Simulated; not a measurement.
# Charge stability of a double quantum dot, constant-interaction model with a charge sensor: two studies

Capacitance matrix C = [[C1, -Cm], [-Cm, C2]], C1 = G1 + X1 + Cm + L1, C2 = G2 + X2 + Cm + L2. Gate charges n1 = (G1 V1 + X1 V2)/q, n2 = (X2 V1 + G2 V2)/q. The state (N1, N2) has U = (1/2) d^T E d with d = (N1 - n1, N2 - n2) and E = q^2 C^(-1). Leads at 0 V; no tunnel coupling, spin or level spacing. The sensor reads s1 <N1> + s2 <N2>.

Inputs (values chosen for the exercise): gate 1 to dot 1 G1 = 16 aF; gate 2 to dot 2 G2 = 21 aF; gate 2 to dot 1 X1 = 1.5 aF; gate 1 to dot 2 X2 = 1.7 aF; between the dots Cm = 41 aF; dot 1 to leads and ground L1 = 75 aF; dot 2 to leads and ground L2 = 110 aF; sensor weight of dot 1 s1 = 0.58; sensor weight of dot 2 s2 = 0.11; temperature T = 0.66 K; voltage of gate 2 V2 = 2.58 mV.

Constants: q = 1.602176634e-19 C, kB = 1.380649e-23 J/K, Vt = kB T/q. Results are converted to the units shown.

Each table varies one quantity; the others keep the values above.

## A scan of gate 1

Thermal means over all states within two electrons of the gate charges.

A scan of gate 1:

| V1 (mV) | <N1> | <N2> | sensor | N1 of the ground state | N2 of the ground state |
|---|---|---|---|---|---|
| 7.62 | 0.997 | 0.0734 | 0.587 | 1 | 0 |
| 9.47 | 1.000 | 0.2254 | 0.605 | 1 | 0 |
| 11.3 | 1.002 | 0.5205 | 0.638 | 1 | 1 |
| 13.2 | 1.065 | 0.7597 | 0.701 | 1 | 1 |
| 15 | 1.605 | 0.4128 | 0.976 | 2 | 0 |
| 16.9 | 1.976 | 0.2423 | 1.173 | 2 | 0 |
| 18.7 | 1.999 | 0.5148 | 1.216 | 2 | 1 |
| 20.6 | 2.000 | 0.8065 | 1.249 | 2 | 1 |
| 22.4 | 2.006 | 0.9332 | 1.266 | 2 | 1 |
| 24.3 | 2.144 | 0.8740 | 1.339 | 2 | 1 |
| 26.1 | 2.829 | 0.5907 | 1.706 | 3 | 1 |
| 28 | 2.996 | 0.8030 | 1.826 | 3 | 1 |
| 29.8 | 3.000 | 0.9370 | 1.843 | 3 | 1 |

Read the table: what changes, and by how much?

The ground state changes 4 time(s) between the rows listed: (1,0) to (1,1); (1,1) to (2,0); (2,0) to (2,1); (2,1) to (3,1). Adding to dot 1 moves the sensor by s1 = 0.58, adding to dot 2 by s2 = 0.11, and a shift from dot 2 to dot 1 by 0.470. Far from triple points dot 1 gains an electron about every q/(G1 + X2 Cm/C2) = 9.77 mV.

## From two dots to one

The states (0,0), (1,0), (0,1) meet where E n = (EC1/2, EC2/2), and (1,1), (1,0), (0,1) where E n = (EC1/2 + ECm, EC2/2 + ECm); the gate voltages follow from n.

From two dots to one:

| Cm (aF) | EC1 (meV) | ECm (meV) | ECm/EC1 | separation of the triple points in n1 + n2 |
|---|---|---|---|---|
| 0.98 | 1.714 | 0.01257 | 0.007331 | 0.01766 |
| 2.1 | 1.694 | 0.02639 | 0.01558 | 0.03710 |
| 4.4 | 1.656 | 0.05314 | 0.03209 | 0.07470 |
| 9.5 | 1.581 | 0.1056 | 0.06681 | 0.1484 |
| 20 | 1.458 | 0.1910 | 0.1310 | 0.2684 |
| 43 | 1.282 | 0.3137 | 0.2447 | 0.4410 |
| 93 | 1.089 | 0.4486 | 0.4121 | 0.6305 |
| 200 | 0.9300 | 0.5591 | 0.6011 | 0.7858 |
| 420 | 0.8287 | 0.6297 | 0.7599 | 0.8851 |
| 900 | 0.7697 | 0.6708 | 0.8715 | 0.9429 |

ECm/EC1 rises from 0.00733 to 0.872 (it equals Cm/C2), and the separation rises from 0.0177 to 0.943. Zero means a square lattice of independent dots; 1 means parallel lines one electron apart, as for a single large dot. EC1 falls from 1.71 to 0.770 meV.

Numbers from a small program (`OMP_NUM_THREADS=1 python calculate.py 2470032 2470033 out.jsonl`; about 0.01 s on one thread of a shared Intel Xeon 2.30GHz).
